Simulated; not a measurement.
Low-temperature mobility of a two-dimensional electron gas with static screening: one step, computed by a small program.

One subband is filled, the gas is degenerate and scatters at the Fermi circle; one permittivity serves on both sides of the interface. All formulas are in SI units, masses times m_0. Piezoelectric and polar phonons are left out, and n_s is taken as set by a gate, independent of N_i.

Problem. Remote charges. Form factors of a sheet of zero thickness: G(q) = 1, P(q) = exp(-q d). Dielectric function eps(q) = 1 + q_TF G(q)/q, with q = 2 k_F sin(theta/2). Remote charges: <|U|^2> = N_i [e^2 P(q)/(2 eps eps_0 q)]^2. 1/tau_t = (m/(pi hbar^3)) int_0^pi (1 - cos theta) <|U|^2>/eps(q)^2 dtheta; the quantum rate 1/tau_q drops the factor (1 - cos theta); 200 Gauss-Legendre points in s with theta = pi s^2, s from 0 to 1; mu = e tau_t/m.

Inputs (values chosen for the exercise, modelled on a ZnO heterojunction): in-plane mass m = 0.299 m_0; permittivity eps = 8.23; roughness height Delta = 0.21 nm; correlation length Lambda = 7 nm; remote charge density N_i = 2.7e+11 1/cm^2; distance d of the charges from the interface = 7.8 nm.

Wave function: ideal sheet. Roughness spectrum: Gaussian.

k_F = 0.3717931 1/nm

q_TF = 1.373094 1/nm

effective field F = 0.2585647 MV/cm

Constants: m_0 = 9.1093837015e-31 kg; hbar = 1.054571817e-34 J s; e = 1.602176634e-19 C; eps_0 = 8.8541878128e-12 F/m.

Give: tau_t, charges; tau_q, charges; remote-charge mobility; tau_t/tau_q, charges.

Solution.

tau_t, charges = 72.75 ps

tau_q, charges = 1.911 ps

remote-charge mobility = 4.279e+05 cm^2/(V s)

tau_t/tau_q, charges = 38.06

Time and hardware: the run behind this took 0.01 s of wall time on one thread of Intel Xeon at 2.3 GHz. The host was shared, so the time is rough.
